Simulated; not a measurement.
What moves the results: six-band k.p model of the valence band of a wurtzite crystal. A value that a table varies takes the place of the one given here.

At k = 0: E1 = D1c + D2c + Te + Le (pure HH); E2, E3 = Le + u +/- sqrt(u^2 + 2 D3c^2), u = (D1c - D2c + Te)/2, D1c = Dcr, D2c = D3c = Dso/3. The weight of LH in state 2 is fL = (E2 - Le)^2/((E2 - Le)^2 + 2 D3c^2). Relative strengths of transitions to the conduction band: for E perpendicular to c (TE) 1/2, fL/2, (1 - fL)/2; for E along c (TM) 0, 1 - fL, fL, with one momentum element for both directions.

Strain of a c-plane layer: exx = eyy = e_par, ezz = -2 (C13/C33) e_par; Le = D1 ezz + D2 (exx + eyy), Te = D3 ezz + D4 (exx + eyy).

Conduction edge: Ec = (top of the unstrained valence band) + Eg + (a1 + D1) ezz + (a2 + D2)(exx + eyy).
Constants: kB = 8.617333262e-05 eV/K.

Inputs chosen for the exercise (near those of GaN; not measured data): Dcr = 0.0152 eV (crystal-field splitting); Dso = 0.0168 eV (spin-orbit splitting); Eg = 3.481 eV (direct gap at Gamma from the top of the unstrained valence band); a1 = -4.94 eV (gap potential along c); a2 = -11.72 eV (gap potential in the plane); D1 = -3.56 eV; D2 = 4.46 eV; D3 = 7.93 eV; D4 = -4.22 eV; C13 = 105 GPa; C33 = 384 GPa; T = 200 K (temperature); e_par = 0.0111 (exx = eyy of a c-plane layer).

## Strain and the order of the valence edges

Edges from the unstrained top. Degree of polarisation (TE - TM)/(TE + TM), each state weighted by exp(E/kT) alone (equal densities of states).

Results:

| e_par (%) | E1 (meV) | E2 (meV) | E3 (meV) | fL | lowest transition (eV) | polarisation |
|---|---|---|---|---|---|---|
| -2.00 | 38.2 | 27.2 | -238.4 | 0.999 | 3.6402 | 0.999 |
| -1.50 | 28.6 | 17.8 | -184.1 | 0.998 | 3.6004 | 0.998 |
| -1.00 | 19.1 | 8.4 | -129.9 | 0.997 | 3.5606 | 0.995 |
| -0.50 | 9.5 | -0.8 | -76.0 | 0.989 | 3.5208 | 0.967 |
| 0.00 | 0.0 | -6.7 | -25.3 | 0.759 | 3.4810 | 0.398 |
| 0.50 | -9.5 | 34.7 | -21.9 | 0.020 | 3.3970 | -0.872 |
| 1.00 | -19.1 | 88.4 | -30.8 | 0.004 | 3.2939 | -0.993 |
| 1.50 | -28.6 | 142.5 | -40.2 | 0.002 | 3.1904 | -0.998 |
| 2.00 | -38.2 | 196.8 | -49.7 | 0.001 | 3.0868 | -0.999 |

How do the results move?

E1 = E2 requires Dcr + Te = 0, which here falls at e_par = 0.12 %, inside the sweep: state 1 is on top for smaller e_par and state 2 beyond. The polarisation goes from +1.00 to -1.00 and changes sign between 0.00 and 0.50 %; the lowest transition moves by -138 meV per 1 % on average.

## Crystal field against spin-orbit coupling

No strain; Dcr is varied.

Results:

| Dcr (meV) | Dcr/Dso | E1 (meV) | E2 (meV) | E3 (meV) | E1 - E2 (meV) | E1 - E3 (meV) | fL |
|---|---|---|---|---|---|---|---|
| -44.8 | -2.67 | -39.2 | 1.2 | -51.6 | -40.4 | 12.4 | 0.023 |
| -22.4 | -1.33 | -16.8 | 2.1 | -30.1 | -18.9 | 13.3 | 0.065 |
| -11.2 | -0.67 | -5.6 | 3.1 | -19.9 | -8.7 | 14.3 | 0.136 |
| -5.6 | -0.33 | 0.0 | 4.1 | -15.3 | -4.1 | 15.3 | 0.211 |
| 0.0 | 0.00 | 5.6 | 5.6 | -11.2 | 0.0 | 16.8 | 0.333 |
| 5.6 | 0.33 | 11.2 | 7.9 | -7.9 | 3.3 | 19.1 | 0.500 |
| 11.2 | 0.67 | 16.8 | 11.2 | -5.6 | 5.6 | 22.4 | 0.667 |
| 22.4 | 1.33 | 28.0 | 19.9 | -3.1 | 8.1 | 31.1 | 0.864 |
| 44.8 | 2.67 | 50.4 | 40.7 | -1.5 | 9.7 | 51.9 | 0.964 |

What can be read from the table?

At Dcr = 0 the cubic pattern returns: E1 = E2, E3 lies Dso = 16.8 meV lower and fL = 0.333 (1/3). For large positive Dcr, E1 - E2 tends to 2 Dso/3 = 11.2 meV (last row 9.7) and state 2 turns LH-like; for negative Dcr state 2 rises to the top and turns CH-like (98 % in the first row). In every row the two splittings add up to Dcr + Dso and multiply to (2/3) Dcr Dso.

## What each parameter does

Splittings at k = 0 under the strain, fL and the lowest transition. Each row changes one parameter from the base and keeps the others.

Results:

| case | E1 - E2 (meV) | E1 - E3 (meV) | fL | lowest transition (eV) |
|---|---|---|---|---|
| base | -121.49 | 11.67 | 0.0035 | 3.2711 |
| a2 = -9.376 eV | -121.49 | 11.67 | 0.0035 | 3.3232 |
| a1 = -3.952 eV | -121.49 | 11.67 | 0.0035 | 3.2651 |
| D4 = -5.064 eV | -140.17 | 11.61 | 0.0027 | 3.2712 |
| C13 = 84 GPa | -111.90 | 11.71 | 0.0041 | 3.2651 |
| C33 = 460.8 GPa | -113.50 | 11.70 | 0.0040 | 3.2661 |
| Dcr = 0.01824 eV | -118.47 | 11.68 | 0.0037 | 3.2742 |
| D2 = 3.568 eV | -121.49 | 11.67 | 0.0035 | 3.2711 |
| D1 = -4.272 eV | -121.49 | 11.67 | 0.0035 | 3.2711 |

What can be read from the table?

The largest shifts from the base row, up to three for each result and ties (the steps differ in size, so this ranks the rows, not the parameters). E1 - E2 (meV): D4 -18.68, C13 +9.59, C33 +7.99; unchanged at the printed digits by a2, a1, D2 and D1. E1 - E3 (meV): D4 -0.06, C13 +0.04, C33 +0.03; unchanged at the printed digits by a2, a1, D2 and D1. fL: D4 -0.0008, C13 +0.0006, C33 +0.0005; unchanged at the printed digits by a2, a1, D2 and D1. lowest transition (eV): a2 +0.0520, C13 -0.0060, a1 -0.0060; unchanged at the printed digits by D2 and D1. D1 and D2 shift all valence edges and the conduction edge alike, so they drop out of splittings and transitions.

A small program; command `OMP_NUM_THREADS=1 python calculate.py 1080156 1080157 out.jsonl`; about 0.01 s on one thread of a shared Intel(R) Xeon(R) Processor @ 2.30GHz.
